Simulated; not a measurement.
# Interface traps by the conductance method, a continuum of levels, step by step

Numbers from a small program (`OMP_NUM_THREADS=1 python calculate.py 2030118 2030119 out.jsonl`; about 0.02 s on one thread of a shared Intel Xeon 2.30GHz). Printed values are rounded.

MOS capacitor on an n-type substrate; psi is the band bending, negative in depletion; only majority carriers are counted. The traps exchange electrons with the conduction band; their admittance lies in parallel with Cd, and that pair in series with Cox and Rs. w = 2 pi f.

Parameters, values chosen for the exercise; band and dielectric values close to those of silicon:
```
symbol,value,unit,meaning
T,300,K,temperature
eps_r,11.5,,relative permittivity
Nd,2.6e16,cm^-3,donor density
EOT,28,nm,equivalent oxide thickness
ps,-0.122,V,band bending psi
sn,1.7e-16,cm^2,capture cross-section for electrons
vth,2.4e7,cm/s,thermal velocity
Dit,9.3e11,cm^-2 eV^-1,interface trap density
Rs,0.021,ohm cm^2,series resistance times area
f,3.8e5,Hz,signal frequency
```

Constants: q = 1.602176634e-19 C, kB = 1.380649e-23 J/K, Vt = kB T/q, eps0 = 8.8541878128e-14 F/cm where lengths are in cm. Results are converted to the units shown.

## Capacitances and time constant

Cox = 3.9 eps0/EOT, LD = sqrt(eps0 eps_r Vt/(q Nd)), u = psi/Vt, Cd = (eps0 eps_r/(sqrt(2) LD)) |exp(u) - 1|/sqrt(exp(u) - u - 1); ns = Nd exp(u); tau = 1/(sn vth ns), Cit = q Dit (Dit per eV).

Cox = 123.3262 nF/cm^2
Cd = 147.0169 nF/cm^2
ns = 2.319869e14 cm^-3
tau = 1.056517e-6 s
Cit = 149.0024 nF/cm^2

## Parallel conductance and capacitance

With x = w tau: Gp/w = Cit ln(1 + x^2)/(2 x), Cp = Cd + Cit arctan(x)/x.

x = 2.522550
Gp/w = 58.96488 nF/cm^2
Cp = 217.5075 nF/cm^2

The peak of Gp/w lies at x = 1.98 with the height 0.402 Cit; this frequency gives 0.396 Cit.

## What the bridge reads

Z = Rs + 1/(i w Cox) + 1/(Gp + i w Cp); the bridge reads 1/Z = Gm + i w Cm.

Cm = 79.93761 nF/cm^2
Gm/w = 7.813392 nF/cm^2

## Extraction from the readings

Ignoring Rs: Gp/w = w Cox^2 Gm/[Gm^2 + w^2 (Cox - Cm)^2].

extracted Gp/w = 61.14196 nF/cm^2

The uncorrected series resistance makes this 3.7 % above the true Gp/w.
